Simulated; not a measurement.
Changing the effective mass m: scattering rates of a carrier in a spherical band by Fermi's golden rule. Computed by a small Python program. Command: `OMP_NUM_THREADS=1 python calculate.py 3030356 3030357 out.jsonl scatter sweep`. One thread of a shared host (Intel(R) Xeon(R) Processor @ 2.30GHz), about 0.01 s of CPU time with the checks.

For isotropic or elastic processes the rate listed is the momentum relaxation rate; for polar optical scattering the out-scattering rate W and the momentum rate W (1 - (k'/k) <cos>) differ. Transfer to upper valleys is left out, so total rates above their minima (about 0.3 eV in GaAs) are too low.

Inputs (values chosen for the exercise, modelled on AlN):
```
quantity                               value    unit
static permittivity eps_s                8.5       -
high-frequency permittivity eps_inf      4.6       -
density rho                             3260  kg/m^3
sound velocity v_l                     11400     m/s
acoustic deformation potential D_A       9.8      eV
optical phonon energy hbar w             109     meV
piezoelectric coupling K                0.11       -
ionised impurity density N_I         4.1e+17  1/cm^3
temperature T                            350       K
carrier energy E                         390     meV
```

Crystal: polar. Band: parabolic. Impurity formula: Conwell-Weisskopf. Further scattering: none.

Constants: k_B = 1.380649e-23 J/K; e = 1.602176634e-19 C; hbar = 1.054571817e-34 J s; m_0 = 9.1093837015e-31 kg; eps_0 = 8.8541878128e-12 F/m; k_B = 8.617333262e-05 eV/K; hbar = 6.582119569e-16 eV s.

Method:
- Parabolic band: E = hbar^2 k^2/(2 m), speed v = hbar k/m, states per spin, volume and energy g(E) = m k/(2 pi^2 hbar^2). Masses are multiplied by m_0 and all formulas are in SI units.
- Acoustic deformation potential (elastic, equipartition, absorption and emission together): 1/tau = 2 pi k_B T D_A^2 g(E)/(hbar rho v_l^2).
- Singly charged impurities, momentum relaxation: 1/tau = N_I e^4 m (1 + 2 alpha E) Phi/(8 pi (eps_s eps_0)^2 hbar^3 k^3), with alpha = 0 for a parabolic band.
- Conwell-Weisskopf: Phi = ln(1 + y^2), y = 4 pi eps_s eps_0 E N_I^(-1/3)/e^2 (largest impact parameter N_I^(-1/3)/2).
- Phonon occupation N_q = 1/(exp(hbar w/(k_B T)) - 1).
- Polar optical, unscreened: W = e^2 w (1/eps_inf - 1/eps_s) m (1 + 2 alpha E') ln|(k + k')/(k - k')| / (4 pi eps_0 hbar^2 k), times N_q for absorption (E' = E + hbar w) and N_q + 1 for emission (E' = E - hbar w > 0), with alpha = 0 for a parabolic band; mean cosine of the angle <cos> = (k^2 + k'^2)/(2 k k') - 1/ln|(k + k')/(k - k')|.
- Momentum rate of a polar process: W (1 - (k'/k) <cos>).
- Piezoelectric (elastic, unscreened, momentum relaxation): 1/tau = e^2 K^2 k_B T m (1 + 2 alpha E)/(2 pi eps_s eps_0 hbar^3 k), with alpha = 0 for a parabolic band.
- Rates add: 1/tau_m is the sum, and the mean free path is v tau_m.

One run for each value; columns: (1) effective mass m (m_0); (2) acoustic rate (1/s); (3) ionised-impurity rate (1/s); (4) momentum relaxation time tau_m (fs); (5) mean free path (nm):
```
(1)         (2)        (3)    (4)    (5)
0.11  8.115e+11  9.321e+11  23.52  26.26
0.15  1.292e+12  7.982e+11  20.12  19.24
0.21  2.140e+12  6.746e+11  16.90  13.66
0.29  3.474e+12  5.740e+11  14.23   9.79
0.39  5.417e+12  4.950e+11  12.09   7.17
0.54  8.826e+12  4.207e+11  10.04   5.06
0.74  1.416e+13  3.594e+11   8.31   3.58
1.00  2.224e+13  3.091e+11   6.87   2.55
```

Over the rows, acoustic rate (1/s) rises from 8.11e11 to 2.22e13 (exponent d ln y / d ln x about 1.5 throughout); ionised-impurity rate (1/s) falls from 9.32e11 to 3.09e11 (exponent d ln y / d ln x about -0.50 throughout); momentum relaxation time tau_m (fs) falls from 23.5 to 6.87 (exponent d ln y / d ln x -0.50 between the first rows and -0.63 between the last). The exponent of acoustic rate stays at 1.5: g(E) scales as m^(3/2). The exponent of ionised-impurity rate stays at -0.50: the Rutherford prefactor scales as m^(-1/2).

Caution (rows 0.210, 0.290, 0.390, 0.540, 0.740, 1.00): the largest acoustic phonon energy 2 hbar v_l k is not small against k_B T, so equipartition is a rough assumption.

Extremes, crossings and ranges named in words are read from the listed rows.
